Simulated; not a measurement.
Transient enhanced diffusion after implantation: plus-n interstitials, dissolving clusters and loss to the surface. Changing the depth of the damage R_p. Computed by a small Python program. Command: `OMP_NUM_THREADS=1 python calculate.py 3009816 3009817 out.jsonl ted sweep`. One thread of a shared host (Intel(R) Xeon(R) Processor @ 2.30GHz), about 0.01 s of CPU time with the checks.

The implant leaves n Q interstitials in clusters at depth R_p. While clusters last they hold the free interstitials at a supersaturation S = C_I/C_I*; interstitials drain to the surface, and the part f_I of the dopant diffusion that uses interstitials speeds up in proportion to S.

Inputs (values chosen for the exercise, modelled on arsenic in silicon):

| quantity | value | unit |
|---|---|---|
| dopant prefactor D0 | 10.3 | cm^2/s |
| dopant activation energy E | 3.99 | eV |
| interstitial share f_I of the diffusion | 0.4 | - |
| prefactor of D_I C_I* | 2e+26 | 1/(cm s) |
| activation energy of D_I C_I* | 4.94 | eV |
| prefactor S0 of the supersaturation | 0.0002 | - |
| energy E_S of the supersaturation | 1.65 | eV |
| implant dose Q | 2.3e+13 | 1/cm^2 |
| interstitials kept per ion n | 1.5 | - |
| surface recombination length L_s | 8.1 | nm |
| starting width of the dopant profile sigma_0 | 3.9 | nm |
| anneal (peak) temperature T | 925 | C |
| hold time t | 4.3 | s |

Anneal: isothermal.

Constants: k_B = 8.617333262e-05 eV/K.

Method:
- D* = D0 exp(-E/(k_B T)); D_I C_I* = P0 exp(-E_I/(k_B T)); S = 1 + S0 exp(E_S/(k_B T)); flux to the surface J = D_I C_I* (S - 1)/(R_p + L_s); D/D* = f_I S + (1 - f_I)/S, taking vacancies as depleted to 1/S. 1 nm = 1e-7 cm.
- Temperatures in kelvin are T(C) + 273.15.
- The clusters last tau = n Q/J. If they dissolve fully at this T, the extra budget is (D/D* - 1) D* tau.
- Isothermal: T is constant for the time t. Integrate dN/dt = -J while N > 0 from N = n Q, and d(Dt)/dt = D* (D/D*) while N > 0, D* afterwards; sigma^2 = sigma_0^2 + 2 (Dt).

One run for each value:

| depth of the damage R_p (nm) | duration tau (s) | extra budget if complete (cm^2) | final width sigma (nm) |
|---|---|---|---|
| 2.0 | 0.060 | 7.106e-15 | 4.096 |
| 4.1 | 0.073 | 8.583e-15 | 4.132 |
| 8.4 | 0.098 | 1.161e-14 | 4.204 |
| 17.0 | 0.149 | 1.766e-14 | 4.346 |
| 35.0 | 0.256 | 3.032e-14 | 4.628 |
| 72.0 | 0.477 | 5.635e-14 | 5.160 |
| 150.0 | 0.941 | 1.112e-13 | 6.132 |
| 300.0 | 1.833 | 2.168e-13 | 7.662 |

Over the rows, duration tau (s) rises from 0.0601 to 1.83 (exponent d ln y / d ln x 0.26 between the first rows and 0.96 between the last); extra budget if complete (cm^2) rises from 7.11e-15 to 2.17e-13 (exponent d ln y / d ln x 0.26 between the first rows and 0.96 between the last); final width sigma (nm) rises from 4.10 to 7.66 (exponent d ln y / d ln x 0.012 between the first rows and 0.32 between the last). Both scale with R_p + L_s, so well below L_s = 8.1 nm a shallower implant gains little.

Caution (all rows): a constant S is a simplification: real clusters ripen, so S falls during the anneal; extrinsic diffusion, dopant clustering and the effect of the surface on the dopant profile are ignored.
